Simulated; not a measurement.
Inside a calculation. Model: thermodynamics of metal silicides: hull, first phase, silicon consumed, nucleation and stability against SiO2. Computed by a small Python program that keeps every step. Command: `OMP_NUM_THREADS=1 python calculate.py 3004043 3004044 out.jsonl silphase walk`. One thread of a shared host (Intel(R) Xeon(R) Processor @ 2.30GHz), about 0.01 s of CPU time with the checks. Intermediate numbers are printed to about 6 digits and carried at full precision; extremes and crossings named in words are read from the listed rows.

Entropies of formation of the solids are neglected, so heats stand for free energies. Si fractions: M2Si 0.3333, MSi 0.5000, MSi2 0.6667.

Inputs (values chosen for the exercise, of the order of those of cobalt silicides for heats and volumes only): heat of formation of M2Si = -37.4 kJ/mol atoms; heat of formation of MSi = -47.9 kJ/mol atoms; heat of formation of MSi2 = -35.2 kJ/mol atoms; molar volume of M = 6.67 cm^3/mol; molar volume of Si = 12.06 cm^3/mol; Si fraction x_e at the lowest liquidus = 0.58; metal thickness t = 7.2 nm; silicon available t_Si = 87 nm; change of interface energy gamma = 0.38 J/m^2; temperature T = 1050 K; dG of SiO2 at 900 K per mole of O2 = -750 kJ/mol; dG of the oxide of M at 900 K per mole of O2 = -341 kJ/mol.

Phases: M2Si, MSi, MSi2.

volumes of the three phases per mole of M (cm^3/mol): [9.75, 13.3, 23.5]

resistivities of the three phases (microohm cm): [51, 22, 16]

Constants: e = 1.602176634e-19 C; k_B = 8.617333262e-05 eV/K.

## Which phases are stable

A phase is stable if it lies below every straight line between a phase on its left and one on its right (M and Si at zero). Distance = its heat less the lowest such line, negative for a stable phase.

distance to the lowest tie line (kJ/mol atoms): M2Si -5.4667, MSi -11.6000, MSi2 -3.2667

All three are stable.

## First phase

Effective heat of formation: at the interface the mixture has the Si fraction x_e; the limiting element scales the heat, H_eff = H x_e/x if x_e < x, H (1 - x_e)/(1 - x) otherwise. The rule names the most negative as the first phase; its restriction to congruently melting phases is left out here.

H_eff (kJ/mol atoms): M2Si -23.562, MSi -40.236, MSi2 -30.624

most negative H_eff = -40.236 kJ/mol atoms

The rule picks MSi, ahead of MSi2 by 9.6 kJ/mol. The rule is empirical and ignores nucleation barriers.

## Thickness, silicon consumed, volume change, sheet resistance

Per phase M_a Si_b, for ample silicon (not limited to t_Si): silicide thickness = t V/V_M; silicon consumed = t (b/a) V_Si/V_M; net volume change = V/(V_M + (b/a) V_Si) - 1; the top surface lies (silicide thickness - silicon consumed) above the old interface; sheet resistance = resistivity/thickness.

Films:
```
phase  thickness (nm)  Si consumed (nm)  volume change (%)  top above old interface (nm)  sheet resistance (ohm)
M2Si          10.5247            6.5091           -23.2283                       4.01559                 48.4573
MSi           14.3568           13.0183           -28.9909                       1.33853                 15.3237
MSi2          25.3673           26.0366           -23.6765                      -0.66927                  6.3073
```

silicon consumed by MSi = 13.0183 nm

sheet resistance of MSi = 15.3237 ohm

For a given sheet resistance the silicon consumed goes as resistivity x (b/a)/V: M2Si 2.62, MSi 1.65, MSi2 1.36. It is least for MSi2, which matters on shallow junctions and thin silicon. All three reactions shrink the total volume.

## End state on a thin silicon layer

Overall Si fraction x0 = (t_Si/V_Si)/(t_Si/V_Si + t/V_M). In equilibrium the two stable phases that bracket x0 share the atoms by the lever rule.

overall Si fraction x0 = 0.869841

End state: MSi2 + Si

share of atoms in the Si-richer phase = 0.609523

## Nucleation of MSi2 from MSi and Si

Where free silicon remains, MSi + Si -> MSi2 gains dH = 3 H(MSi2) - 2 H(MSi) per mole of M; per volume dG = |dH|/V(MSi2); r* = 2 gamma/dG, W* = 16 pi gamma^3/(3 dG^2). For comparison the same with MSi forming from the elements, 2 |H(MSi)|/V(MSi).

dH of the reaction = -9.8 kJ/mol M

driving force = 0.417021 kJ/cm^3

critical radius = 1.82245 nm

barrier W* = 32.9969 eV

W*/(k_B T) = 364.679

barrier for MSi from the elements = 0.110602 eV

The barrier is 300 times that of MSi from the elements, since little energy is left to gain: homogeneous nucleation is out of reach, and only sites that cut the interface energy (grain boundaries, triple junctions) can start it.

## Metal on SiO2

Per mole of O2: M + SiO2 -> oxide of M + (1/b) M_a Si_b has dG = G(oxide of M) - G(SiO2) + ((a + b)/b) H for each silicide; without silicide the last term is absent.

dG without silicide = 409 kJ/mol O2

dG with silicide (kJ/mol O2): M2Si 296.8, MSi 313.2, MSi2 356.2

lowest dG = 296.8 kJ/mol O2

The metal is stable on SiO2 (a tie line joins them), which helps in self-aligned silicide steps; adhesion to the oxide is then often poor.

## First phase against the interface composition

The formulas are those given above.

H_eff (kJ/mol atoms):
```
x_e      M2Si      MSi     MSi2  first phase
0.10  -11.220   -9.580   -5.280         M2Si
0.20  -22.440  -19.160  -10.560         M2Si
0.30  -33.660  -28.740  -15.840         M2Si
0.36  -35.904  -34.488  -19.008         M2Si
0.42  -32.538  -40.236  -22.176          MSi
0.48  -29.172  -45.984  -25.344          MSi
0.54  -25.806  -44.068  -28.512          MSi
0.60  -22.440  -38.320  -31.680          MSi
0.66  -19.074  -32.572  -34.848         MSi2
0.75  -14.025  -23.950  -26.400         MSi2
```

Each phase is a triangle with its apex at its own composition. In order of x_e the first phase is M2Si, then MSi, then MSi2. On either side of all three the ranking is that of H/x (Si-poor) or H/(1 - x) (Si-rich).

Checks made by the program: conservation of silicon atoms (relative difference below 1e-10).
